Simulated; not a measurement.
# Inputs raised by 10 %, one at a time

Model: sublimation growth of silicon carbide: vapour species, transport through an inert gas, growth rate and heat balance. Computed by a small Python program. Command: `OMP_NUM_THREADS=1 python calculate.py 3121342 3121343 out.jsonl pvt sens`. One thread of a shared host (Intel(R) Xeon(R) Processor @ 2.30GHz), about 0.01 s of CPU time with the checks.

One-dimensional transport from source to seed; both surfaces are in equilibrium with SiC and carbon. Silicon is in excess in the vapour, so the carbon flux sets the growth. Molar volume of SiC 12.47 cm^3/mol; masses 28.09, 68.18 and 52.11 g/mol for Si, Si2C and SiC2.

Inputs (values chosen for the exercise, of the order of those over SiC in contact with graphite): A(Si) = 12.8; B(Si) = 27480 K; A(Si2C) = 14.86; B(Si2C) = 34120 K; A(SiC2) = 15.13; B(SiC2) = 34020 K; seed temperature T = 2500 K; source less seed temperature = 130 K; gap L = 0.75 cm; inert gas pressure p = 350 Pa; diffusivity at 273 K and 1e5 Pa = 0.089 cm^2/s; temperature exponent of D = 1.74; sticking coefficient alpha = 1; boule length = 2 cm.

Constants: k_B = 1.380649e-23 J/K; u = 1.6605390666e-27 kg; N_A = 6.02214076e+23 1/mol.

Method:
- log10(p_i/Pa) = A_i - B_i/T.
- Si/C = (p_Si + 2 p_Si2C + p_SiC2)/(p_Si2C + 2 p_SiC2); the carbon carried is p_Si2C + 2 p_SiC2.
- D = D0 (T_m/273)^n (1e5/p) at the mean temperature T_m. Flux of species i: J_i = (p_source - p_seed)/(R_d + R_i), R_d = k_B T_m L/D, R_i = 2 sqrt(2 pi m_i k_B T_m)/alpha for the two surfaces. Growth rate = (J_Si2C + 2 J_SiC2) V_m/N_A.
- Excess silicon = (J_Si + 2 J_Si2C + J_SiC2)/(J_Si2C + 2 J_SiC2) - 1.

Runs:
```
input moved                                from      to  growth rate (mm/h)  Si/C in the vapour at the seed  excess silicon per SiC grown  R_d/R_i for SiC2
base run                                      -       -                9.53                           1.571                        0.3325             7.634
source less seed temperature (K)            130     143               11.46                           1.571                        0.3216             7.610
gap L (cm)                                 0.75   0.825                8.76                           1.571                        0.3313             8.397
inert gas pressure p (Pa)                   350     385                8.76                           1.571                        0.3313             8.397
diffusivity at 273 K and 1e5 Pa (cm^2/s)  0.089  0.0979               10.36                           1.571                        0.3338             6.940
boule length (cm)                             2     2.2                9.53                           1.571                        0.3325             7.634
```

Exponents ln(y'/y) / ln(x'/x):
```
input                            growth rate  Si/C in the vapour at the seed  excess silicon per SiC grown  R_d/R_i for SiC2
source less seed temperature           1.932                               0                        -0.349            -0.033
gap L                                 -0.886                               0                        -0.038             1.000
inert gas pressure p                  -0.886                               0                        -0.038             1.000
diffusivity at 273 K and 1e5 Pa        0.876                               0                         0.041            -1.000
boule length                           0.000                               0                         0.000             0.000
```

Among the inputs moved here: growth rate answers most in size to source less seed temperature (exponent +1.932), next to gap L (-0.886); its exponent is below 0.0005 for boule length. Si/C in the vapour at the seed hardly depends on these (all exponents below 0.005). Excess silicon per SiC grown answers most in size to source less seed temperature (exponent -0.349), next to diffusivity at 273 K and 1e5 Pa (+0.041); its exponent is below 0.0005 for boule length. R_d/R_i for SiC2 answers most in size to gap L (exponent +1.000), and about equally to inert gas pressure p (+1.000), diffusivity at 273 K and 1e5 Pa (-1.000); its exponent is below 0.0005 for boule length.

Caution (all rows): the vapour is not dilute in the inert gas, so convective (Stefan) flow, left out here, raises the flux. Caution (all rows): rates of several mm/h are above those at which good crystals are usually grown; heat removal and polytype stability then limit.
